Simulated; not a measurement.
What moves the results: quantum well in an electric field by finite differences. A value that a table varies takes the place of the one given here.

Finite differences on points z_i at the centres of cells of width h: H_ii = (c/h^2)(1/m_(i-1/2) + 1/m_(i+1/2)) + V_i, H_(i,i+1) = -(c/h^2)/m_(i+1/2), where m_(i+1/2) is the mean of the masses at the two points (the end values are repeated outwards), psi = 0 on the points beyond both ends, c = hbar^2/2m0. The field adds e F (z - z0) with z0 the middle of the structure; 1 kV/cm = 1e-5 eV/angstrom.

Constants: hbar^2/2m0 = 3.80998211 eV angstrom^2.

Parameters, chosen for this exercise (near those of a GaAs well in AlAs, Gamma valley only: the X edge of AlAs, about 0.2 eV up, is left out; shifted at random, so the results belong to these values and not to a real crystal):
- layers = ((24, 0.948, 0.153), (32, 0, 0.0662), (24, 0.948, 0.153)) (each layer: thickness in angstrom, band edge in eV, mass in m0)
- hf = 0.5 angstrom (cell width of the fine grid)
- Fs = (0, 117, 233, 350, 467, 583, 700) kV/cm (fields)
- F = 210 kV/cm (field along z)
- Lw = 32 angstrom (well width)
- Lb = 24 angstrom (each outer barrier)
- V0 = 0.948 eV (barrier height)
- mw = 0.0662 m0 (mass in the well)
- mb = 0.153 m0 (mass in the barriers)

## Stark shift

Fine grid. Perturbation theory: dE1 = e F z_11 - beta (e F)^2 with beta = sum_j z_1j^2/(E_j - E_1) over the 13 next levels at zero field, z from z0.

Levels against field:
```
F (kV/cm)  E1 (eV)  E2 (eV)  dE1 (meV)  second order (meV)  <z - z0> (angstrom)  E2 - E1 (meV)
0           0.1901   0.7869       0.00                0.00                  0.0          596.8
117         0.1899   0.7867      -0.20               -0.20                 -0.3          596.8
233         0.1893   0.7862      -0.81               -0.81                 -0.7          596.8
350         0.1883   0.7852      -1.82               -1.82                 -1.0          596.9
467         0.1869   0.7839      -3.23               -3.24                 -1.4          597.0
583         0.1851   0.7821      -5.04               -5.05                 -1.7          597.0
700         0.1829   0.7798      -7.26               -7.27                 -2.1          596.9
```

z_11 = 0.00 angstrom
beta = 148.5 angstrom^2/eV

What can be read from the table?

At zero field the state is centred, so the shift starts as F^2; it turns linear only if the state is pulled to one side. At 700 kV/cm E1 has moved by -7.26 meV, where second order gives -7.27 meV; they differ by 0.3 % there. The electron moves by -2.1 angstrom, against the rise of the potential. From 467 kV/cm on E2 lies above the lowest point of the outer barrier, so it is a resonance or a state of the finite grid, held or pushed up by its ends. E2 - E1 has its largest listed value inside the range; the ends are 596.8 and 596.9 meV.

## Order of mass and momentum

Fine grid. Hermitian kinetic operators m^a p m^b p m^a with 2a + b = -1: H_ii = (c/h^2) m_i^(2a) (m_(i-1/2)^b + m_(i+1/2)^b) + V_i, H_(i,i+1) = -(c/h^2) m_i^a m_(i+1)^a m_(i+1/2)^b; BenDaniel-Duke is a = 0. The halved form has H_ii = 2c/(h^2 m_i) + V_i and H_(i,i+1) = -(c/2h^2)(1/m_i + 1/m_(i+1)). The shifts are measured against BenDaniel-Duke; the last column repeats E1 with cells of hf/4.

Levels (eV):
```
operator                             E1       E2  E1 - E1(BDD) (meV)  E1 at hf/4
BenDaniel-Duke                   0.1895   0.7863                 0.0      0.1896
(1/m) p^2 + p^2 (1/m), halved   -0.5936  -0.4722              -783.1    -16.3457
m^(-1/2) p^2 m^(-1/2)            0.2975   0.8937               108.0      0.2976
m^(-1/4) p m^(-1/2) p m^(-1/4)   0.2422   0.8419                52.7      0.2425
one mass, the smallest           0.2436   0.8698                54.1      0.2437
```

What does this show?

The three forms m^a p m^b p m^a span 108.0 meV in E1, 18 % of E2 - E1; they differ only at the mass steps (largest to smallest mass 2.31), where m^a psi is the continuous quantity. Dropping the mass step altogether moves E1 by +54.1 meV. Refining the grid moves the halved form by -15752.1 meV, against at most 0.29 meV for the other three: at an abrupt step it has no limit as the grid is refined.

## Thickness of the outer barriers

Fine grid, zero field, both outer layers set to each thickness in turn.

Levels (eV):
```
outer layers (angstrom)       E1       E2       E3
6.000                    0.21948  0.95552  2.29923
12.000                   0.19349  0.82732  1.77157
24.000                   0.19014  0.78690  1.27984
48.000                   0.19009  0.78190  1.04488
96.000                   0.19009  0.78181  0.97353
```

Which of the three levels are properties of the well, and how thick must the outer layers be?

E1 is bound, and within 0.1 meV of the last row from 24 angstrom on. E2 is bound, and within 0.1 meV of the last row from 48 angstrom on. E3 lies above the barrier edge 0.948 eV and keeps falling (-71.3 meV in the last step): it is a state of the box.

## What each parameter does

Three layers: barrier, well, barrier; fine grid. The Stark shift is E1(F) - E1(0). Each row changes one parameter from the base and keeps the others.

Results:
```
case              E1 (eV)  E2 - E1 (meV)  Stark shift (meV)  <z - z0> (angstrom)
base               0.1895          596.8              -0.65                -0.62
Lw = 40 angstrom   0.1425          455.7              -1.16                -1.10
Lb = 32 angstrom   0.1894          592.6              -0.66                -0.63
V0 = 1.138 eV      0.2034          643.7              -0.57                -0.54
mw = 0.0761 m0     0.1816          553.9              -0.67                -0.64
mb = 0.1224 m0     0.2032          601.4              -0.66                -0.63
F = 315 kV/cm      0.1887          596.9              -1.47                -0.93
```

What does this show?

The largest shifts from the base row, up to three for each result and ties (the steps differ in size, so this ranks the rows, not the parameters). E1 (eV): Lw -0.0470, V0 +0.0139, mb +0.0137. E2 - E1 (meV): Lw -141.2, V0 +46.9, mw -42.9. Stark shift (meV): F -0.82, Lw -0.50, V0 +0.08. <z - z0> (angstrom): Lw -0.48, F -0.31, V0 +0.08.

Run: a small program, `OMP_NUM_THREADS=1 python calculate.py 1280773 1280774 out.jsonl`; Intel(R) Xeon(R) Processor @ 2.30GHz, one thread, shared host; about 0.01 s of CPU time with all checks.
